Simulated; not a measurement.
Image-sensor pixel with a pinned photodiode, signal and noise: one step of the calculation.

A buried n layer between a heavily doped p+ surface layer and a p layer is emptied into a floating diffusion, read through a source follower with correlated double sampling (reset noise cancelled). One-dimensional abrupt junctions; no blooming, lag or crosstalk.

Task. Pinning voltage and diode capacity. With k = 1 + Nn/Np, the two depletion regions meet at depth x = a sqrt(k)/(1 + sqrt(k)) from the p+ side; pinning voltage Vp = q Nn x^2/(2 eps0 eps_r) - Vb. Electrons in the diode at zero bias: Nn A [a - x0 (1 + 1/sqrt(k))], x0 = sqrt(2 eps0 eps_r Vb/(q Nn)).

Parameters, values chosen for the exercise; material values close to those of silicon: relative permittivity of the semiconductor eps_r = 11.5; photodiode area A = 2.4 um^2; doping of the buried n layer Nn = 6.1e16 cm^-3; thickness of that layer a = 310 nm; doping of the p layer below Np = 2.9e15 cm^-3; built-in voltage Vb = 0.8 V.

Constants: q = 1.602176634e-19 C, eps0 = 8.8541878128e-14 F/cm where lengths are in cm. Results are converted to the units shown.

Wanted: k; x; Vp; diode capacity.

Result.

k = 22.034
x = 255.56 nm
Vp = 2.3343 V
diode capacity = 22455 electrons

Numbers from a small program (`OMP_NUM_THREADS=1 python calculate.py 2630131 2630132 out.jsonl`; about 0.01 s on one thread of a shared Intel Xeon 2.30GHz).
